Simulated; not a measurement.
Worked calculation: thermodynamics of metal silicides: hull, first phase, silicon consumed, nucleation and stability against SiO2. Computed by a small Python program that keeps every step. Command: `OMP_NUM_THREADS=1 python calculate.py 3026735 3026736 out.jsonl silphase walk`. One thread of a shared host (Intel(R) Xeon(R) Processor @ 2.30GHz), about 0.01 s of CPU time with the checks. Intermediate numbers are printed to about 6 digits and carried at full precision; extremes and crossings named in words are read from the listed rows.

Entropies of formation of the solids are neglected, so heats stand for free energies. Si fractions: M2Si 0.3333, MSi 0.5000, MSi2 0.6667.

Inputs (values chosen for the exercise, for a model metal):
```
quantity                                      value          unit
heat of formation of M2Si                     -53.5  kJ/mol atoms
heat of formation of MSi                      -48.2  kJ/mol atoms
heat of formation of MSi2                     -33.4  kJ/mol atoms
molar volume of M                              6.59      cm^3/mol
molar volume of Si                            12.06      cm^3/mol
Si fraction x_e at the lowest liquidus         0.22             -
metal thickness t                                27            nm
silicon available t_Si                           20            nm
change of interface energy gamma               0.14         J/m^2
temperature T                                   675             K
dG of SiO2 at 900 K per mole of O2             -750        kJ/mol
dG of the oxide of M at 900 K per mole of O2   -312        kJ/mol
```

Phases: M2Si, MSi, MSi2.

volumes of the three phases per mole of M (cm^3/mol): 9.97  14.6  24

resistivities of the three phases (microohm cm): 46  26  22

Constants: e = 1.602176634e-19 C; k_B = 8.617333262e-05 eV/K.

## Which phases are stable

A phase is stable if it lies below every straight line between a phase on its left and one on its right (M and Si at zero). Distance = its heat less the lowest such line, negative for a stable phase.

distance to the lowest tie line (kJ/mol atoms): M2Si -21.3667, MSi -4.7500, MSi2 -1.2667

All three are stable.

## First phase

Effective heat of formation: at the interface the mixture has the Si fraction x_e; the limiting element scales the heat, H_eff = H x_e/x if x_e < x, H (1 - x_e)/(1 - x) otherwise. The rule names the most negative as the first phase; its restriction to congruently melting phases is left out here.

H_eff (kJ/mol atoms): M2Si -35.310, MSi -21.208, MSi2 -11.022

most negative H_eff = -35.31 kJ/mol atoms

The rule picks M2Si, ahead of MSi by 14.1 kJ/mol. The rule is empirical and ignores nucleation barriers.

## Thickness, silicon consumed, volume change, sheet resistance

Per phase M_a Si_b, for ample silicon (not limited to t_Si): silicide thickness = t V/V_M; silicon consumed = t (b/a) V_Si/V_M; net volume change = V/(V_M + (b/a) V_Si) - 1; the top surface lies (silicide thickness - silicon consumed) above the old interface; sheet resistance = resistivity/thickness.

Films:
```
phase  thickness (nm)  Si consumed (nm)  volume change (%)  top above old interface (nm)  sheet resistance (ohm)
M2Si          40.8483           24.7056           -20.9984                       16.1426                 11.2612
MSi           59.8179           49.4112           -21.7158                       10.4067                  4.3465
MSi2          98.3308           98.8225           -21.8496                       -0.4917                  2.2373
```

silicon consumed by MSi = 49.4112 nm

sheet resistance of MSi = 4.34652 ohm

For a given sheet resistance the silicon consumed goes as resistivity x (b/a)/V: M2Si 2.31, MSi 1.78, MSi2 1.83. It is least for MSi, which matters on shallow junctions and thin silicon. All three reactions shrink the total volume.

## End state on a thin silicon layer

Overall Si fraction x0 = (t_Si/V_Si)/(t_Si/V_Si + t/V_M). In equilibrium the two stable phases that bracket x0 share the atoms by the lever rule.

overall Si fraction x0 = 0.288138

End state: M + M2Si

share of atoms in the Si-richer phase = 0.864413

## Nucleation of MSi2 from MSi and Si

Where free silicon remains, MSi + Si -> MSi2 gains dH = 3 H(MSi2) - 2 H(MSi) per mole of M; per volume dG = |dH|/V(MSi2); r* = 2 gamma/dG, W* = 16 pi gamma^3/(3 dG^2). For comparison the same with MSi forming from the elements, 2 |H(MSi)|/V(MSi).

dH of the reaction = -3.8 kJ/mol M

driving force = 0.158333 kJ/cm^3

critical radius = 1.76842 nm

barrier W* = 11.4466 eV

W*/(k_B T) = 196.789

barrier for MSi from the elements = 0.00658224 eV

The barrier is 1700 times that of MSi from the elements, since little energy is left to gain: homogeneous nucleation is out of reach, and only sites that cut the interface energy (grain boundaries, triple junctions) can start it.

## Metal on SiO2

Per mole of O2: M + SiO2 -> oxide of M + (1/b) M_a Si_b has dG = G(oxide of M) - G(SiO2) + ((a + b)/b) H for each silicide; without silicide the last term is absent.

dG without silicide = 438 kJ/mol O2

dG with silicide (kJ/mol O2): M2Si 277.5, MSi 341.6, MSi2 387.9

lowest dG = 277.5 kJ/mol O2

The metal is stable on SiO2 (a tie line joins them), which helps in self-aligned silicide steps; adhesion to the oxide is then often poor.

## First phase against the interface composition

The formulas are those given above.

H_eff (kJ/mol atoms):
```
x_e       M2Si      MSi     MSi2  first phase
0.10  -16.0500   -9.640   -5.010         M2Si
0.20  -32.1000  -19.280  -10.020         M2Si
0.30  -48.1500  -28.920  -15.030         M2Si
0.36  -51.3600  -34.704  -18.036         M2Si
0.42  -46.5450  -40.488  -21.042         M2Si
0.48  -41.7300  -46.272  -24.048          MSi
0.54  -36.9150  -44.344  -27.054          MSi
0.60  -32.1000  -38.560  -30.060          MSi
0.66  -27.2850  -32.776  -33.066         MSi2
0.75  -20.0625  -24.100  -25.050         MSi2
```

Each phase is a triangle with its apex at its own composition. In order of x_e the first phase is M2Si, then MSi, then MSi2. On either side of all three the ranking is that of H/x (Si-poor) or H/(1 - x) (Si-rich).

Checks made by the program: conservation of silicon atoms (relative difference below 1e-10).
